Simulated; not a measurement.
Sublimation growth of silicon carbide: vapour species, transport through an inert gas, growth rate and heat balance: one step, computed by a small program. Command: `OMP_NUM_THREADS=1 python calculate.py 3121292 3121293 out.jsonl pvt walk`. One thread of a shared host (Intel(R) Xeon(R) Processor @ 2.30GHz), about 0.01 s of CPU time with the checks.

One-dimensional transport from source to seed; both surfaces are in equilibrium with SiC and carbon. Silicon is in excess in the vapour, so the carbon flux sets the growth. Molar volume of SiC 12.47 cm^3/mol; masses 28.09, 68.18 and 52.11 g/mol for Si, Si2C and SiC2.

Task: Transport and growth rate. log10(p_i/Pa) = A_i - B_i/T. D = D0 (T_m/273)^n (1e5/p) at the mean temperature T_m. Flux of species i: J_i = (p_source - p_seed)/(R_d + R_i), R_d = k_B T_m L/D, R_i = 2 sqrt(2 pi m_i k_B T_m)/alpha for the two surfaces. Growth rate = (J_Si2C + 2 J_SiC2) V_m/N_A. Excess silicon = (J_Si + 2 J_Si2C + J_SiC2)/(J_Si2C + 2 J_SiC2) - 1.

Inputs (values chosen for the exercise, of the order of those over SiC in contact with graphite):

| quantity | value | unit |
|---|---|---|
| A(Si) | 12.8 | - |
| B(Si) | 27450 | K |
| A(Si2C) | 14.84 | - |
| B(Si2C) | 34170 | K |
| A(SiC2) | 15.12 | - |
| B(SiC2) | 34080 | K |
| seed temperature T | 2530 | K |
| source less seed temperature | 130 | K |
| gap L | 4.1 | cm |
| inert gas pressure p | 6900 | Pa |
| diffusivity at 273 K and 1e5 Pa | 0.087 | cm^2/s |
| temperature exponent of D | 1.65 | - |
| sticking coefficient alpha | 1 | - |
| boule length | 2.3 | cm |

Constants: k_B = 1.380649e-23 J/K; u = 1.6605390666e-27 kg; N_A = 6.02214076e+23 1/mol.

Give: D; R_d/R_i for SiC2; fluxes; growth rate; excess silicon per SiC grown; time for the boule at this rate.

Result:

D = 51.80 cm^2/s

R_d/R_i for SiC2 = 1016

fluxes (1/(cm^2 s)): Si 7.511e+16, Si2C 2.715e+16, SiC2 5.587e+16

growth rate = 0.1035 mm/h

excess silicon per SiC grown = 0.3340

time for the boule at this rate = 222.1 h

Diffusion through the gas limits the rate. These fluxes carry 0.33 silicon atoms per SiC beyond what growth needs; they must escape or react with the walls, and the source is left rich in carbon.
